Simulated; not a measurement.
Scattering rates of a carrier in a spherical band by Fermi's golden rule: one step, computed by a small program. Command: `OMP_NUM_THREADS=1 python calculate.py 3018985 3018986 out.jsonl scatter walk`. One thread of a shared host (Intel(R) Xeon(R) Processor @ 2.30GHz), about 0.01 s of CPU time with the checks.

For isotropic or elastic processes the rate listed is the momentum relaxation rate; for polar optical scattering the out-scattering rate W and the momentum rate W (1 - (k'/k) <cos>) differ. Transfer to upper valleys is left out, so total rates above their minima (about 0.3 eV in GaAs) are too low.

Question. All rates at E. Kane band: hbar^2 k^2/(2 m) = E (1 + alpha E), speed v = hbar k/(m (1 + 2 alpha E)), states per spin, volume and energy g(E) = m k (1 + 2 alpha E)/(2 pi^2 hbar^2); overlap factors are set to 1. Masses are multiplied by m_0 and all formulas are in SI units. Phonon occupation N_q = 1/(exp(hbar w/(k_B T)) - 1). Acoustic deformation potential (elastic, equipartition, absorption and emission together): 1/tau = 2 pi k_B T D_A^2 g(E)/(hbar rho v_l^2). Polar optical, unscreened: W = e^2 w (1/eps_inf - 1/eps_s) m (1 + 2 alpha E') ln|(k + k')/(k - k')| / (4 pi eps_0 hbar^2 k), times N_q for absorption (E' = E + hbar w) and N_q + 1 for emission (E' = E - hbar w > 0), with alpha = 0 for a parabolic band; mean cosine of the angle <cos> = (k^2 + k'^2)/(2 k k') - 1/ln|(k + k')/(k - k')|. Momentum rate of a polar process: W (1 - (k'/k) <cos>). Piezoelectric (elastic, unscreened, momentum relaxation): 1/tau = e^2 K^2 k_B T m (1 + 2 alpha E)/(2 pi eps_s eps_0 hbar^3 k), with alpha = 0 for a parabolic band. Singly charged impurities, momentum relaxation: 1/tau = N_I e^4 m (1 + 2 alpha E) Phi/(8 pi (eps_s eps_0)^2 hbar^3 k^3), with alpha = 0 for a parabolic band. Brooks-Herring: Phi = ln(1 + b) - b/(1 + b), b = 4 k^2 L_s^2. Debye screening by free carriers of density N_I: L_s = sqrt(eps_s eps_0 k_B T/(e^2 N_I)). Neutral impurities (Erginsoy): 1/tau = 20 N_n a_B hbar/m, a_B = 4 pi eps_s eps_0 hbar^2/(m e^2). Rates add: 1/tau_m is the sum, and the mean free path is v tau_m.

Inputs (values chosen for the exercise, modelled on GaN): effective mass m = 0.194 m_0; non-parabolicity alpha = 0.2 1/eV; static permittivity eps_s = 9.7; high-frequency permittivity eps_inf = 5.3; density rho = 6150 kg/m^3; sound velocity v_l = 7810 m/s; acoustic deformation potential D_A = 8.7 eV; optical phonon energy hbar w = 91.4 meV; piezoelectric coupling K = 0.1; ionised impurity density N_I = 8.7e+16 1/cm^3; temperature T = 350 K; carrier energy E = 160 meV; neutral impurity density N_n = 1e+17 1/cm^3.

Crystal: polar. Band: Kane. Impurity formula: Brooks-Herring. Further scattering: neutral impurities.

Constants: k_B = 1.380649e-23 J/K; e = 1.602176634e-19 C; hbar = 1.054571817e-34 J s; m_0 = 9.1093837015e-31 kg; k_B = 8.617333262e-05 eV/K; hbar = 6.582119569e-16 eV s; eps_0 = 8.8541878128e-12 F/m.

Give: Momentum relaxation rates; momentum relaxation time tau_m; mean free path.

Answer.

Momentum relaxation rates:
```
process             rate (1/s)  share (%)
acoustic             1.171e+12      1.859
optical absorption   1.649e+12      2.618
optical emission     5.626e+13      89.32
piezoelectric        4.019e+11     0.6381
ionised impurity     3.499e+11     0.5555
neutral impurity     3.158e+12      5.013
```

momentum relaxation time tau_m = 15.88 fs

mean free path = 8.164 nm

The largest rate is optical emission (89 %), then neutral impurity (5 %). Caution: Erginsoy's formula holds for k a_B below about 0.5 and for dopants that stay neutral, which means low temperature; elsewhere it is only a rough constant rate.
